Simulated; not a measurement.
Competing polymorphs of an oxide film: bulk, surface, grain-boundary, dopant and field terms. Changing the width sigma of ln R. Computed by a small Python program. Command: `OMP_NUM_THREADS=1 python calculate.py 3022275 3022276 out.jsonl polymorph sweep`. One thread of a shared host (Intel(R) Xeon(R) Processor @ 2.30GHz), about 0.01 s of CPU time with the checks.

Phases: monoclinic m (reference), polar orthorhombic o, tetragonal t. Free energies per formula unit (f.u.); 1 J/m^2 x angstrom^3/nm = 6.241509 meV.

Inputs (values chosen for the exercise, of the order of those of hafnia and zirconia): energy of the polar phase o over m = 64.9 meV/f.u.; energy of the tetragonal phase t over m = 134 meV/f.u.; entropy of o over m = 0.0058 meV/(f.u. K); entropy of t over m = 0.046 meV/(f.u. K); surface energy of m = 2.76 J/m^2; surface energy of o = 2.21 J/m^2; surface energy of t = 1.97 J/m^2; grain-boundary energy over surface energy = 0.67; volume per formula unit Omega = 33.3 angstrom^3; film thickness h = 4.8 nm; grain radius R = 20 nm; temperature T = 500 K; dopant content x = 1.9 %; shift of o per % of dopant = -7.2 meV/f.u.; shift of t per % of dopant = -19 meV/f.u.; interlayer thickness (SiO2) = 0.9 nm.

Geometry: columnar grains in a film.

permittivities of m, o, t: [17, 28, 38]

Method:
- Bulk term b = H - T S + (shift) x, zero for m. The undoped bulk turns from m to t at T = H_t/S_t.
- With G = b + gamma Omega A (b the bulk free energy per formula unit, A the area per volume), two phases i, j cross at A_ij = (b_j - b_i)/(Omega (gamma_i - gamma_j)); o has a window only if A_mo < A_ot.
- Grain radii are log-normal by volume with median R and width sigma; the share with A above A* is that with radius below R*, R* = f_b/(A* - 2/h) (all grains if A* <= 2/h), share = (1/2) erfc[-ln(R*/R)/(sqrt 2 sigma)]. Effective permittivity of a layer of thickness h built of such grains, taken in parallel: sum of share x eps; EOT = interlayer + 3.9 h/eps.

One run for each value:
```
width sigma of ln R  share of o  effective permittivity
0.1                       1.000                   28.00
0.2                       1.000                   28.00
0.3                       1.000                   28.00
0.4                       0.999                   28.01
0.5                       0.993                   28.06
0.6                       0.979                   28.17
0.8                       0.924                   28.42
```

Give the missing row, width sigma of ln R = 0.7.

Computed row:
```
width sigma of ln R  share of o  effective permittivity
0.7                       0.955                   28.30
```

Interpolating between the two neighbouring rows (the first column on a logarithmic scale, the others too where they are positive) misses most in share of o, by 0.63 %. Over the rows, share of o falls from 1.00 to 0.924; effective permittivity rises from 28.0 to 28.4, flat over part of the range.

Extremes, crossings and ranges named in words are read from the listed rows.
